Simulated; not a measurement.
Gas equilibrium in the Si-H-Cl system over solid silicon: deposition, etching and selectivity. Changing the temperature T. Computed by a small Python program. Command: `OMP_NUM_THREADS=1 python calculate.py 3010774 3010775 out.jsonl sicl sweep`. One thread of a shared host (Intel(R) Xeon(R) Processor @ 2.30GHz), about 0.3 s of CPU time with the checks.

Ideal gas over pure silicon; species H2, HCl, SiCl4, SiHCl3, SiH2Cl2, SiCl2; Cl2 and SiH4 are negligible. Pressures in bar.

Inputs (values chosen for the exercise, modelled on the Si-H-Cl system):
```
quantity,value,unit
pressure p,0.1,bar
source per H2 in the feed y_s,0.0031,-
HCl per H2 in the feed y_h,0.0018,-
start: log10 p(HCl)/bar,-2,-
largest number of steps,60,-
```

Silicon source: SiHCl3.

dH of formation from Si, H2, Cl2 (kJ/mol): HCl -94.02, SiCl4 -661.9, SiHCl3 -496.7, SiH2Cl2 -326.4, SiCl2 -170.3

dS of formation (J/(mol K)): HCl 5.88, SiCl4 -127, SiHCl3 -105, SiH2Cl2 -89.5, SiCl2 35.2

Constants: R = 8.314462618 J/(mol K).

Method:
- Per H2: Cl = 3 y_s + y_h, H = 2 + 1 y_s + y_h, Si = y_s. Cl/H is conserved; Si/Cl is not.
- K_i = exp[-(dH_i - T dS_i)/(R T)]. Eliminating Cl2 with HCl, a species SiH_a Cl_c has p = K_i K_HCl^(-c) p(HCl)^c p(H2)^((a - c)/2) =: Q_i p(HCl)^c p(H2)^((a - c)/2).
- Two unknowns: for a trial p(HCl), p(H2) follows from the sum of pressures = p; the residual is r = log10[(sum c p)/(2 p(H2) + sum a p)] - log10(Cl/H), the sums running over all species with c chlorine and a hydrogen atoms, HCl included.
- Newton steps in log10 p(HCl) with a backward difference of 1e-6; where no p(H2) fits (a dash) the trial is lowered by 0.5 and later steps stay below it, by halving; the larger root for p(H2) is taken; stop at |r| < 1e-10.
- (Si/Cl) in equilibrium = sum of silicon species/(sum c p). Yield = 1 - (Si/Cl)eq/(Si/Cl)feed: positive for deposition, negative for etching. The feed is at the boundary when y_s/(Cl per H2) equals the equilibrium ratio.

One run for each value:
```
temperature T (K),equilibrium yield,Si/Cl in equilibrium,share of chlorine as HCl
950,0.2580,0.2072,0.3114
1030,0.4978,0.1402,0.5506
1110,0.7276,0.0761,0.7800
1190,0.8439,0.0436,0.8952
1280,0.8740,0.0352,0.9261
1360,0.8736,0.0353,0.9284
1440,0.8672,0.0371,0.9255
1520,0.8594,0.0393,0.9213
1600,0.8513,0.0415,0.9169
```

Describe the trends.

Over the rows, equilibrium yield goes from 0.258 through a maximum among these rows, 0.874 at 1280, to 0.851; Si/Cl in equilibrium goes from 0.207 through a minimum among these rows, 0.0352 at 1280, to 0.0415; share of chlorine as HCl goes from 0.311 through a maximum among these rows, 0.928 at 1360, to 0.917.

Caution (rows 950, 1030, 1110): at this temperature surface kinetics limit the rate, and the equilibrium yield only bounds the size of the real one.

Extremes, crossings and ranges named in words are read from the listed rows.
